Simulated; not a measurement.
Inside a calculation. Model: low-temperature mobility of a two-dimensional electron gas with static screening. Computed by a small Python program that keeps every step. Command: `OMP_NUM_THREADS=1 python calculate.py 3009782 3009783 out.jsonl twodeg walk`. One thread of a shared host (Intel(R) Xeon(R) Processor @ 2.30GHz), about 0.01 s of CPU time with the checks. Intermediate numbers are printed to about 6 digits and carried at full precision; extremes and crossings named in words are read from the listed rows.

One subband is filled, the gas is degenerate and scatters at the Fermi circle; one permittivity serves on both sides of the interface. All formulas are in SI units, masses times m_0. Piezoelectric and polar phonons are left out, and n_s is taken as set by a gate, independent of N_i.

Inputs (values chosen for the exercise, modelled on a ZnO heterojunction):
```
quantity,value,unit
in-plane mass m,0.307,m_0
mass across the layer m_z,0.307,m_0
permittivity eps,8.21,-
valley degeneracy g_v,1,-
sheet density n_s,6.3e+11,1/cm^2
depletion charge N_d,4.6e+10,1/cm^2
roughness height Delta,0.41,nm
correlation length Lambda,2.4,nm
remote charge density N_i,7.2e+11,1/cm^2
distance d of the charges from the interface,39,nm
density rho,5610,kg/m^3
sound velocity v_l,6640,m/s
deformation potential D_A,8,eV
temperature T,40,K
```

Wave function: Fang-Howard. Roughness spectrum: exponential.

Constants: m_0 = 9.1093837015e-31 kg; e = 1.602176634e-19 C; eps_0 = 8.8541878128e-12 F/m; hbar = 1.054571817e-34 J s; k_B = 1.380649e-23 J/K.

## Fermi circle, screening and layer thickness

k_F = sqrt(2 pi n_s/g_v); E_F = hbar^2 k_F^2/(2 m); q_TF = g_v m e^2/(2 pi eps eps_0 hbar^2); Fang-Howard parameter b = [12 m_z e^2 (N_d + 11 n_s/32)/(eps eps_0 hbar^2)]^(1/3), mean depth 3/b; effective field F = e (N_d + n_s/2)/(eps eps_0).

k_F = 0.198957 1/nm

E_F = 4.91253 meV

q_TF = 1.41327 1/nm

b = 0.654042 1/nm

mean depth = 4.58686 nm

effective field F = 0.0795657 MV/cm

q_TF/(2 k_F) = 3.55: screening is strong for back-scattering. Caution: k_B T exceeds a quarter of E_F, so scattering at the Fermi circle alone and zero-temperature screening are rough.

## The integrands at a few angles

Form factors with u = q/b: screening G(q) = [1 + 9u/8 + 3u^2/8]/(1 + u)^3, remote charge P(q) = exp(-q d)/(1 + u)^3. Dielectric function eps(q) = 1 + q_TF G(q)/q, with q = 2 k_F sin(theta/2). Roughness: <|U|^2> = (e F)^2 S(q), S = pi Delta^2 Lambda^2/(1 + q^2 Lambda^2/2)^(3/2). Remote charges: <|U|^2> = N_i [e^2 P(q)/(2 eps eps_0 q)]^2. The last two columns are (m/(pi hbar^3)) <|U|^2>/eps(q)^2.

Integrands (1e9/(s rad)):
```
theta (degrees),q (1/nm),G,eps(q),roughness,remote charges
5,0.017357,0.952276,78.5384,6.07480e-02,2.02332e+03
15,0.051938,0.868047,24.6200,6.11849e-01,1.14630e+02
30,0.102988,0.765113,11.4994,2.71214e+00,1.63946e+00
60,0.198957,0.620698,5.4090,1.09067e+01,5.44356e-04
90,0.281368,0.530991,3.6671,2.05032e+01,5.50131e-07
135,0.367625,0.459335,2.7658,2.99537e+01,3.99388e-10
180,0.397915,0.438196,2.5563,3.26799e+01,3.15396e-11
```

## Interface roughness

1/tau_t = (m/(pi hbar^3)) int_0^pi (1 - cos theta) <|U|^2>/eps(q)^2 dtheta; the quantum rate 1/tau_q drops the factor (1 - cos theta); 200 Gauss-Legendre points in s with theta = pi s^2, s from 0 to 1; mu = e tau_t/m.

tau_t, roughness = 11.9926 ps

tau_q, roughness = 17.4256 ps

roughness mobility = 68706.1 cm^2/(V s)

tau_t/tau_q, roughness = 0.688217

k_F Lambda = 0.48: the roughness is short against the Fermi wavelength and scatters through large angles.

## Remote charges

The formulas are those given above.

tau_t, charges = 524.351 ps

tau_q, charges = 1.93215 ps

remote-charge mobility = 3.00404e+06 cm^2/(V s)

tau_t/tau_q, charges = 271.382

With D = d + 3/b = 43.6 nm, k_F D = 8.67 and q_TF D = 61.60. When both are large, only small angles survive the factor exp(-2 q D) and tau_t/tau_q tends to (2 k_F D)^2, here 301, close to the computed ratio.

## Acoustic phonons

Unscreened deformation potential in equipartition: 1/tau = m D_A^2 k_B T I/(rho v_l^2 hbar^3), I = int |psi|^4 dz = 3 b/16 for the Fang-Howard function (used for both wave-function options); mu = e tau/m. Bloch-Grueneisen temperature T_BG = 2 hbar v_l k_F/k_B.

acoustic mobility = 53411.1 cm^2/(V s)

T_BG = 20.1814 K

## All together

At the Fermi circle the rates add, so 1/mu is the sum; sheet resistance 1/(n_s e mu); mean free path hbar k_F mu/e; the quantum time adds the rates 1/tau_q, with the isotropic acoustic rate e/(m mu).

Mobilities:
```
process,mu (cm^2/(V s)),share of 1/mu (%)
roughness,68706.1,43.3044
remote charges,3.00404e+06,0.990426
acoustic phonons,53411.1,55.7052
```

mobility mu = 29752.8 cm^2/(V s)

sheet resistance = 332.983 ohm

mean free path = 389.631 nm

Dingle ratio tau_t/tau_q = 3.54292

The largest single share of 1/mu (56 %) belongs to acoustic phonons: disorder is weak enough for lattice vibrations to show. The Dingle ratio of 3.54 lies between the short-range and smooth limits.

Checks made by the program: angular integral against adaptive quadrature (relative difference below 1e-10).
